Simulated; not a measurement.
Virtual-crystal alloy A(1-x)B(x) in sp3s* tight binding, step by step. Values are carried at full precision from step to step, so a last printed digit may differ when a step is redone from the rounded ones.

Virtual crystal: a(x) = (1 - x) aA + x aB (Vegard); the six levels are averaged linearly; the seven couplings follow Harrison's rule, V(x) a(x)^2 = (1 - x) V_A aA^2 + x V_B aB^2. No spin-orbit coupling and no disorder. Gaps are measured from the top of the valence band at Gamma; the Delta value is the minimum on (kx,0,0) for kx from 0.5 to 1.

Values chosen for the exercise (A near a published set for AlAs, B for GaAs; such sets place X and L only to about 0.5 eV; the results hold for these values, not for the real material): aA = 5.664 angstrom (lattice constant of A); aB = 5.657 angstrom (of B); pA = (-7.524, 0.986, -1.166, 3.579, 7.457, 6.716, -6.674, 1.872, 4.284, 5.104, 5.479, 4.521, 4.981) eV (order Esa, Epa, Esc, Epc, Exa, Exc, Vss, Vxx, Vxy, Vsapc, Vscpa, Vxapc, Vpaxc); pB = (-8.336, 1.042, -2.659, 3.658, 8.618, 6.74, -6.426, 1.949, 5.092, 4.491, 5.772, 4.841, 4.796) eV (the same for B); x = 0.81 (fraction of B).

## Parameters of the alloy

Form a(x) and the thirteen parameters.

a(x) = 5.6583 angstrom

parameters (eV): Esa -8.1817, Epa 1.0314, Esc -2.3753, Epc 3.6430, Exa 8.3974, Exc 6.7354, Vss -6.4732, Vxx 1.9343, Vxy 4.9382, Vsapc 4.6077, Vscpa 5.7162, Vxapc 4.7801, Vpaxc 4.8312

Against a plain linear average the 1/a^2 rule changes Vss by -0.1 meV and Vxy by -0.3 meV.

## Levels at Gamma

The parameters stand in the order Esa, Epa, Esc, Epc, Exa, Exc, Vss, Vxx, Vxy, Vsapc, Vscpa, Vxapc, Vpaxc. At k = 0 the s levels are the roots of [[Esa, Vss], [Vss, Esc]] and the p levels those of [[Epa, Vxx], [Vxx, Epc]]; the direct gap runs from the lower p root to the lower of the two upper roots.

s roots (eV): -12.3730  1.8159

p roots (eV): 0.0033  4.6710

direct gap = 1.8126 eV

The lowest empty level at Gamma is s-like.

## The Hamiltonian at X

sp3s* tight binding, nearest neighbours only: anion (a) at 0, cation (c) at a/4 (1,1,1), orbitals s, px, py, pz, s* on each; k in units of 2 pi/a. With phases e_j = exp(i (pi/2) k.n_j) for n = (1,1,1), (1,-1,-1), (-1,1,-1), (-1,-1,1): g0 = (e1+e2+e3+e4)/4, g1 = (e1+e2-e3-e4)/4, g2 = (e1-e2+e3-e4)/4, g3 = (e1-e2-e3+e4)/4. The diagonal holds the levels Esa, Epa, Exa (s*) and Esc, Epc, Exc. Anion-cation block: <sa|sc> = Vss g0; <sa|xc> = Vsapc g1; <xa|sc> = -Vscpa g1; <xa|xc> = Vxx g0; <xa|yc> = <ya|xc> = Vxy g3, <xa|zc> = <za|xc> = Vxy g2, <ya|zc> = <za|yc> = Vxy g1; <s*a|xc> = Vxapc g1; <xa|s*c> = -Vpaxc g1; y and z take g2 and g3 in place of g1; s-s* and s*-s* vanish.

k = (1,0,0); parameters in the order Esa, Epa, Esc, Epc, Exa, Exc, Vss, Vxx, Vxy, Vsapc, Vscpa, Vxapc, Vpaxc.

g0, g1, g2, g3: 0.0000  1.0000i  0.0000  0.0000

H (eV):
```
           sa       xa        ya        za       s*a        sc       xc       yc       zc       s*c
sa    -8.1817        0         0         0         0         0  4.6077i        0        0         0
xa          0   1.0314         0         0         0  -5.7162i        0        0        0  -4.8312i
ya          0        0    1.0314         0         0         0        0        0  4.9382i         0
za          0        0         0    1.0314         0         0        0  4.9382i        0         0
s*a         0        0         0         0    8.3974         0  4.7801i        0        0         0
sc          0  5.7162i         0         0         0   -2.3753        0        0        0         0
xc   -4.6077i        0         0         0  -4.7801i         0   3.6430        0        0         0
yc          0        0         0  -4.9382i         0         0        0   3.6430        0         0
zc          0        0  -4.9382i         0         0         0        0        0   3.6430         0
s*c         0  4.8312i         0         0         0         0        0        0        0    6.7354
```

## Levels at X

Diagonalise H; four bands are filled. The top of the valence band is the lower p root at Gamma.

levels (eV): -9.9075  -7.2865  -2.7707  -2.7707  2.0885  2.4245  7.4451  7.4451  10.2534  11.6777

gap from the valence top to X = 2.0852 eV

## The three valleys

The same at Gamma, along Delta and at L.

gaps (eV): Gamma 1.8126, Delta 2.0852, L 1.8712

position of the Delta minimum = 1.000 2 pi/a

In this model the alloy is direct, with its lowest valley at Gamma and the next 59 meV above. So small a spacing lies within the error of the model, so its order says little about the real alloy. The bowing from disorder and bond relaxation, left out here, lowers real gaps, by tenths of an eV in badly matched pairs.

## Checks

- Direct gap from the blocks against the full matrix: both 1.81258.

(a small program, `OMP_NUM_THREADS=1 python calculate.py 1452809 1452810 out.jsonl`, Intel(R) Xeon(R) Processor @ 2.30GHz, 1 thread, shared host, about 0.05 s.)
